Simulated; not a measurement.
Changing the grain radius R: competing polymorphs of an oxide film: bulk, surface, grain-boundary, dopant and field terms. Computed by a small Python program. Command: `OMP_NUM_THREADS=1 python calculate.py 3022677 3022678 out.jsonl polymorph sweep`. One thread of a shared host (Intel(R) Xeon(R) Processor @ 2.30GHz), about 0.01 s of CPU time with the checks.

Phases: monoclinic m (reference), polar orthorhombic o, tetragonal t. Free energies per formula unit (f.u.); 1 J/m^2 x angstrom^3/nm = 6.241509 meV.

Inputs (values chosen for the exercise, of the order of those of hafnia and zirconia): energy of the polar phase o over m = 80.8 meV/f.u.; energy of the tetragonal phase t over m = 110 meV/f.u.; entropy of o over m = 0.0059 meV/(f.u. K); entropy of t over m = 0.069 meV/(f.u. K); surface energy of m = 3.29 J/m^2; surface energy of o = 2.91 J/m^2; surface energy of t = 2.83 J/m^2; volume per formula unit Omega = 33.9 angstrom^3; film thickness h = 15 nm; temperature T = 1100 K; dopant content x = 5 %; shift of o per % of dopant = -5.5 meV/f.u.; shift of t per % of dopant = -9.2 meV/f.u.; interlayer thickness (SiO2) = 0.73 nm.

Geometry: free particles.

permittivities of m, o, t: [21, 30, 35]

Method:
- Bulk term b = H - T S + (shift) x, zero for m. The undoped bulk turns from m to t at T = H_t/S_t.
- Area per volume: A = 3/R for a sphere; G = b + gamma Omega A.
- With G = b + gamma Omega A (b the bulk free energy per formula unit, A the area per volume), two phases i, j cross at A_ij = (b_j - b_i)/(Omega (gamma_i - gamma_j)); o has a window only if A_mo < A_ot.
- Grain radii are log-normal by volume with median R and width sigma; the share with A above A* is that with radius below R*, R* = 3/A* (all if A* <= 0), share = (1/2) erfc[-ln(R*/R)/(sqrt 2 sigma)]. Effective permittivity of a layer of thickness h built of such grains, taken in parallel: sum of share x eps; EOT = interlayer + 3.9 h/eps.

One run for each value:
```
grain radius R (nm)  G(o) - G(m) (meV/f.u.)  G(t) - G(o) (meV/f.u.)  share of o  effective permittivity
2.5                                 -49.674                 -79.022           0                      35
3.7                                 -18.382                 -72.435           0                      35
5.5                                   2.954                 -67.943           0                      35
8.2                                  17.394                 -64.903           0                      35
12.0                                 26.709                 -62.942           0                      35
18.0                                 33.409                 -61.531           0                      35
27.0                                 37.876                 -60.591           0                      35
40.0                                 40.780                 -59.980           0                      35
60.0                                 42.790                 -59.556           0                      35
```

Over the rows, G(o) - G(m) (meV/f.u.) rises from -49.7 to 42.8; G(t) - G(o) (meV/f.u.) rises from -79.0 to -59.6; share of o does not change.

Caution (all rows): this is an equilibrium ranking; real films often keep the phase that nucleates first on cooling from t.

Extremes, crossings and ranges named in words are read from the listed rows.
